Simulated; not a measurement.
Worked calculation: sublimation growth of silicon carbide: vapour species, transport through an inert gas, growth rate and heat balance. Computed by a small Python program that keeps every step. Command: `OMP_NUM_THREADS=1 python calculate.py 3121264 3121265 out.jsonl pvt walk`. One thread of a shared host (Intel(R) Xeon(R) Processor @ 2.30GHz), about 0.01 s of CPU time with the checks. Intermediate numbers are printed to about 6 digits and carried at full precision; extremes and crossings named in words are read from the listed rows.

One-dimensional transport from source to seed; both surfaces are in equilibrium with SiC and carbon. Silicon is in excess in the vapour, so the carbon flux sets the growth. Molar volume of SiC 12.47 cm^3/mol; masses 28.09, 68.18 and 52.11 g/mol for Si, Si2C and SiC2.

Inputs (values chosen for the exercise, of the order of those over SiC in contact with graphite):

| quantity | value | unit |
|---|---|---|
| A(Si) | 12.78 | - |
| B(Si) | 27460 | K |
| A(Si2C) | 14.85 | - |
| B(Si2C) | 34250 | K |
| A(SiC2) | 15.15 | - |
| B(SiC2) | 34020 | K |
| seed temperature T | 2290 | K |
| source less seed temperature | 110 | K |
| gap L | 2.3 | cm |
| inert gas pressure p | 1800 | Pa |
| diffusivity at 273 K and 1e5 Pa | 0.12 | cm^2/s |
| temperature exponent of D | 1.71 | - |
| sticking coefficient alpha | 0.76 | - |
| thermal conductivity of the crystal | 0.24 | W/(cm K) |
| heat released per mole of SiC | 592 | kJ/mol |
| boule length | 1.6 | cm |

Constants: k_B = 1.380649e-23 J/K; u = 1.6605390666e-27 kg; N_A = 6.02214076e+23 1/mol.

## Vapour at seed and source

log10(p_i/Pa) = A_i - B_i/T. Si/C = (p_Si + 2 p_Si2C + p_SiC2)/(p_Si2C + 2 p_SiC2); the carbon carried is p_Si2C + 2 p_SiC2.

pressures at the seed (Pa): Si 6.14800, Si2C 0.78283, SiC2 1.96836

pressures at the source (Pa): Si 21.7938, Si2C 3.7946, SiC2 9.4406

Si/C in the vapour at the seed = 2.05147

total at the source = 35.0290 Pa

ratio of carbon carried, source over seed = 4.80465

Si is the main species at the seed.

## Transport and growth rate

D = D0 (T_m/273)^n (1e5/p) at the mean temperature T_m. Flux of species i: J_i = (p_source - p_seed)/(R_d + R_i), R_d = k_B T_m L/D, R_i = 2 sqrt(2 pi m_i k_B T_m)/alpha for the two surfaces. Growth rate = (J_Si2C + 2 J_SiC2) V_m/N_A. Excess silicon = (J_Si + 2 J_Si2C + J_SiC2)/(J_Si2C + 2 J_SiC2) - 1.

D = 263.642 cm^2/s

R_d/R_i for SiC2 = 80.8974

fluxes (1/(cm^2 s)): Si 5.48953e+16, Si2C 1.05144e+16, SiC2 2.61322e+16

growth rate = 0.0467985 mm/h

excess silicon per SiC grown = 0.625649

time for the boule at this rate = 341.891 h

Diffusion through the gas limits the rate. These fluxes carry 0.63 silicon atoms per SiC beyond what growth needs; they must escape or react with the walls, and the source is left rich in carbon.

## Self-heating of the growth face

The heat of growth q = rate x heat/V_m must flow back through the boule and raises its face by q h/k. With the back of the boule held at T, the face sits at T + x where x = q(T + x, dT - x) h/k; other heat flows are left out.

heat of growth at the first rate = 0.0617141 W/cm^2

rise of the face x = 0.410786 K

rate with self-heating = 0.0467255 mm/h

loss of rate = 0.155852 %

## Pressure as the throttle

The formulas are those given above.

Against the inert gas pressure:

| p (Pa) | D (cm^2/s) | R_d/R_i for SiC2 | rate (mm/h) |
|---|---|---|---|
| 10 | 4.74556e+04 | 4.49430e-01 | 2.60499e+00 |
| 30 | 1.58185e+04 | 1.34829e+00 | 1.61679e+00 |
| 100 | 4.74556e+03 | 4.49430e+00 | 6.94792e-01 |
| 300 | 1.58185e+03 | 1.34829e+01 | 2.64276e-01 |
| 1000 | 4.74556e+02 | 4.49430e+01 | 8.34032e-02 |
| 3000 | 1.58185e+02 | 1.34829e+02 | 2.82202e-02 |
| 10000 | 4.74556e+01 | 4.49430e+02 | 8.51097e-03 |
| 30000 | 1.58185e+01 | 1.34829e+03 | 2.84130e-03 |
| 80000 | 5.93195e+00 | 3.59544e+03 | 1.06599e-03 |

The exponent d ln(rate)/d ln p is -0.43 between the first rows and -1.00 between the last; R_d equals R_i at p = 22 Pa. At 8e4 Pa the rate is 0.013 of that at 1000 Pa, which is why a high pressure can hold growth back during heat-up. Rows with p below a few times 35 Pa, the vapour pressure of the source, are outside the dilute model.

Checks made by the program: small-dT limit of the rate against the derivative of the pressures (relative difference 7e-06).
